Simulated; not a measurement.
# Changing the bulk lifetime tau_b without iron

Model: photoconductance decay in a wafer: bulk and surface recombination modes, and iron detection by pair splitting. Computed by a small Python program. Command: `OMP_NUM_THREADS=1 python calculate.py 3111809 3111810 out.jsonl pcd sweep`. One thread of a shared host (Intel(R) Xeon(R) Processor @ 2.30GHz), about 0.04 s of CPU time with the checks.

Both faces of the wafer have the same S; injection is low and all coefficients are constant. x runs from -W/2 to W/2.

Inputs (values chosen for the exercise, modelled on p-type silicon):
```
quantity                                   value        unit
thickness W                                  525  micrometre
diffusivity D                               26.8      cm^2/s
surface recombination velocity S             180        cm/s
iron density [Fe]                          2e+11      1/cm^3
electron cross section of Fe_i           7.9e-15        cm^2
effective electron cross section of FeB  3.3e-16        cm^2
thermal velocity v_th                    1.1e+07        cm/s
```

Method:
- Even modes cos(a x) obey b tan b = S W/(2 D) with b = a W/2, odd modes sin(a x) obey -b cot b = S W/(2 D); each decays at the rate 1/tau_b + D a^2.
- tau_eff is the decay time of the first mode. The surface time is 1/(D a^2) of that mode; shortcuts for it are W/(2 S), W^2/(pi^2 D) and their sum, whose error is sum/surface time - 1.
- Low-injection rates add: 1/tau = 1/tau_eff + v_th sigma [Fe], with sigma of FeB before and of Fe_i after the pairs are split; [Fe] = C (1/tau_after - 1/tau_before), C = 1/(v_th (sigma_i - sigma_FeB)); a 1 % change needs about [Fe] = 0.01 C/tau_eff. The value for FeB is an effective one that includes re-emission from its level.

One run for each value; columns: (1) bulk lifetime tau_b without iron (microsecond); (2) tau_eff (microsecond); (3) tau_eff/tau_b; (4) drop of the lifetime (%); (5) [Fe] for a 1 % change at this tau_eff (1/cm^3):
```
(1)      (2)     (3)    (4)        (5)
1        1.0  0.9936   1.63  1.209e+11
3.2      3.1  0.9797   4.95  3.831e+10
10       9.4  0.9392  13.45  1.279e+10
32      26.5  0.8284  30.22  4.530e+09
100     60.7  0.6071  49.20  1.978e+09
320    104.2  0.3256  61.73  1.153e+09
1000   133.8  0.1338  67.01  8.974e+08
3200   147.4  0.0461  68.92  8.148e+08
10000  152.1  0.0152  69.53  7.893e+08
```

Over the rows, tau_eff (microsecond) rises from 0.994 to 152 (exponent d ln y / d ln x 0.99 between the first rows and 0.028 between the last); tau_eff/tau_b falls from 0.994 to 0.0152 (exponent d ln y / d ln x -0.012 between the first rows and -0.97 between the last); drop of the lifetime (%) rises from 1.63 to 69.5 (exponent d ln y / d ln x 0.96 between the first rows and 0.0078 between the last). At the low end the exponent of tau_eff is 0.99, close to 1: the bulk sets the decay. At the high end the exponent of tau_eff is 0.03, close to 0: the surfaces set the decay.
